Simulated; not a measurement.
p-channel MOS with a buried SiGe layer: buried and surface channels: one step of the calculation.

Gate, insulator, undoped silicon cap (tc), undoped SiGe layer (tw), n-type body with full ionisation. One permittivity for all semiconductor layers. u is the upward band bending at the top of the SiGe layer, where the buried holes p2 sit as a sheet; the surface holes p1 sit at the insulator. Each sheet is one two-dimensional band: p = D Vt ln(1 + exp(eta)), D = m m0 q/(pi hbar^2). E0 = Eg - Vt ln(Nc/Nd) is the height of the Fermi level above the valence edge in the neutral body. Cox = eps0 eox/tox.

Question. New u. Depletion below the SiGe: u - Vt = q Nd W^2/(2 eps0 eps_r) + q Nd W tw/(eps0 eps_r); N_dep = Nd W; eta2 = (u + kv x - Eq - E0)/Vt; us = u + q (N_dep + p2) tc/(eps0 eps_r); eta1 = (us - Eq - E0)/Vt; Vg = Vfb - us - q (N_dep + p1 + p2)/Cox. Newton step u(new) = u - (Vg(u) - Vg)/s, s = dVg/du by central differences over 1e-6 V.

Parameters, values chosen for the exercise; band and dielectric values close to those of silicon: temperature T = 250 K; band gap Eg = 1.14 eV; relative permittivity eps_r = 11.9; conduction-band density of states at T Nc = 2.16e19 cm^-3; relative permittivity of the gate insulator (close to zirconium oxide) eox = 25.1; insulator thickness tox = 10 nm; donor density of the body below the channel Nd = 5.3e17 cm^-3; flat-band voltage Vfb = 0.03 V; germanium fraction of the buried layer x = 0.55; valence-band offset per unit of x kv = 0.74 eV; silicon cap thickness tc = 5.1 nm; thickness of the SiGe layer tw = 7.8 nm; density-of-states mass of holes at the surface m1 = 0.5 m0; density-of-states mass of holes in the SiGe m2 = 0.23 m0; quantisation energy, taken equal in both channels Eq = 0.02 eV; gate voltage Vg = -1.29 V.

Constants: q = 1.602176634e-19 C, kB = 1.380649e-23 J/K, hbar = 1.054571817e-34 J s, m0 = 9.1093837015e-31 kg, Vt = kB T/q, eps0 = 8.8541878128e-14 F/cm where lengths are in cm. Results are converted to the units shown.

u after iteration 1 = 0.69454146 V

Find: W; N_dep; p2; us; p1; Vg(u); s; u after iteration 2.

Answer.

W = 33.805 nm
N_dep = 1.7917e12 cm^-2
p2 = 2.7092e12 cm^-2
us = 1.0436 V
p1 = 7.5777e11 cm^-2
Vg(u) = -1.3927 V
s = -27.042
u after iteration 2 = 0.69074 V

Range of the model: Fixed quantisation energies and sheet charges are rough: real levels rise with the field, and thin caps let the two channels merge.

A small program, about 0.02 s, one thread, Intel Xeon 2.30GHz (shared host): `OMP_NUM_THREADS=1 python calculate.py 2042174 2042175 out.jsonl`
